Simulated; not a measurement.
Liquidus of a compound AB in a simple-solution melt, liquid-phase epitaxy and vapour pressures: one step, computed by a small program. Command: `OMP_NUM_THREADS=1 python calculate.py 3022102 3022103 out.jsonl liq35 walk`. One thread of a shared host (Intel(R) Xeon(R) Processor @ 2.30GHz), about 0.06 s of CPU time with the checks.

x is the atom fraction of B in the melt. The melt is a simple solution: R T ln gamma_B = W (1 - x)^2, R T ln gamma_A = W x^2, W = a + b T. The solid AB is stoichiometric.

Task: Layer thickness. Semi-infinite melt (Hsieh): step d = 2 dT sqrt(D t/pi)/(C_S m); ramp d = (4/3) c sqrt(D/pi) t^(3/2)/(C_S m); supercooling is their sum. A melt of depth w can give at most w (undercooling)/(C_S m).

Inputs (values chosen for the exercise, modelled on GaP for the melt):
```
quantity                     value    unit
saturation temperature T      1290       K
step dT                        7.8       K
cooling rate c                 1.9   K/min
growth time t                  1.9     min
diffusivity in the melt D  4.7e-05  cm^2/s
melt depth w                   6.3      mm
```

Growth programme: step cooling.

C_S = 2.469627e+22 1/cm^3

slope m = 9.822539e-20 K cm^3

Give: thickness d; largest thickness from this melt; sqrt(D t)/w.

Result:

thickness d = 2.6558 micrometre

largest thickness from this melt = 20.257 micrometre

sqrt(D t)/w = 0.11619

The layer uses 13 % of what the melt could give.
